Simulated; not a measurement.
Inside a calculation. Model: diffusion-limited precipitation (Ham) of oxygen in silicon, with curvature and internal gettering. Computed by a small Python program that keeps every step. Command: `OMP_NUM_THREADS=1 python calculate.py 3015089 3015090 out.jsonl oxyprecip walk`. One thread of a shared host (Intel(R) Xeon(R) Processor @ 2.30GHz), about 0.02 s of CPU time with the checks. Intermediate numbers are printed to about 5 digits and carried at full precision; extremes and crossings named in words are read from the listed rows.

N equal spheres grow from a supersaturated solution; each draws the steady flux of an isolated sphere, and the matrix concentration C falls as they grow.

Inputs (values chosen for the exercise, modelled on interstitial oxygen and iron in Czochralski silicon):
```
quantity                                 value    unit
oxygen concentration C0                  6e+17  1/cm^3
solubility prefactor                   9.8e+22  1/cm^3
solubility energy                         1.51      eV
diffusion prefactor                       0.13  cm^2/s
diffusion energy                          2.53      eV
oxygen density in the precipitate C_p  4.6e+22  1/cm^3
interface energy gamma                    0.39   J/m^2
precipitate density N                    3e+08  1/cm^3
starting radius r0                         4.9      nm
temperature T                             1075       C
time t                                      21       h
metal diffusion prefactor              0.00087  cm^2/s
metal diffusion energy                   0.676      eV
gettering temperature T_g                  700       C
```

Constants: k_B = 8.617333262e-05 eV/K; k_B = 1.380649e-23 J/K.

## Solubility, diffusivity and critical radius

C* and D are prefactor x exp(-energy/(k_B T)); S = C0/C*; capillary length l = 2 gamma/(C_p k_B T); critical radius r_c = l/ln S (strain ignored). Temperatures in kelvin are T(C) + 273.15.

solubility C* = 2.2203e+17 1/cm^3

diffusivity D = 4.5297e-11 cm^2/s

supersaturation S = 2.7024

capillary length l = 0.91099 nm

critical radius r_c = 0.91637 nm

r0 is 5.35 times r_c, so the particles grow.

## Ham scales

Final radius without curvature: r_f = (r0^3 + 3 (C0 - C*)/(4 pi N C_p))^(1/3); time constant tau = 1/(4 pi N D r_f). Early law: r^2 = r0^2 + 2 D t (C0 - C*)/C_p.

final radius r_f = 187.00 nm

time constant tau = 86.990 h

radius from the early law = 75.177 nm

## Growth for the time t

dr/dt = D (C - C* exp(l/r))/(C_p r), C = C0 - (4 pi/3) N C_p (r^3 - r0^3), integrated adaptively (tolerance 1e-10); oxygen precipitated = C0 - C, its share of the excess = (C0 - C)/(C0 - C*).

radius r = 73.715 nm

oxygen precipitated = 2.3147e+16 1/cm^3

share of the excess precipitated = 0.061241

t/tau = 0.241: depletion slows the growth.

## Full kinetics against the limiting laws

Share precipitated = (4 pi/3) N C_p (r^3 - r0^3)/(C0 - C*). Early law as above; Avrami form 1 - exp(-(2t/(3 tau))^(3/2)), which has the early slope for r0 = 0; late law 1 - share proportional to exp(-t/tau). Early-law shares above 1 are formal, as that law ignores depletion.

Course of precipitation:
```
t/tau   t (h)  r (nm)  share, full  share, early law  share, Avrami
0.03     2.61   26.41   2.7995e-03        2.9573e-03     2.8244e-03
0.10     8.70   47.86   1.6748e-02        1.7462e-02     1.7066e-02
0.20    17.40   67.29   4.6578e-02        4.9045e-02     4.7520e-02
0.40    34.80   93.62   1.2548e-01        1.3822e-01     1.2865e-01
0.70    60.89  119.87   2.6341e-01        3.1948e-01     2.7297e-01
1.00    86.99  137.86   4.0071e-01        5.4515e-01     4.1977e-01
1.50   130.48  157.36   5.9589e-01        1.0010e+00     6.3212e-01
2.00   173.98  168.98   7.3795e-01        1.5408e+00     7.8553e-01
3.00   260.97  180.25   8.9566e-01        2.8298e+00     9.4089e-01
4.00   347.96  184.40   9.5889e-01        4.3563e+00     9.8715e-01
```

The share grows as t^1.48 between the second and third rows (3/2 for negligible r0). The early law is within 10 % in 3 of the 10 rows. Between the last rows 1 - share decays at a rate 0.93/tau (1/tau in the late limit without curvature). The Avrami form gives 0.632 against 0.596 at 1.5 tau and 0.987 against 0.959 at 4 tau; its exponent keeps growing as t^(3/2), and it leaves out the curvature that keeps some oxygen in solution.

## Gettering of a fast metal

The precipitates act as perfect sinks: tau_g = 1/(4 pi N r D_m) with r after the time t, D_m = prefactor x exp(-energy/(k_B T_g)); mean spacing N^(-1/3).

metal diffusivity D_m = 2.7456e-07 cm^2/s

gettering time tau_g = 131.06 s

mean spacing = 14.938 um

Caution: one size class, no nucleation, no strain and no self-interstitials: real distributions coarsen, and the sinks work only while the metal is supersaturated.

Checks made by the program: integration without curvature against Ham's closed form (relative difference 2e-10).
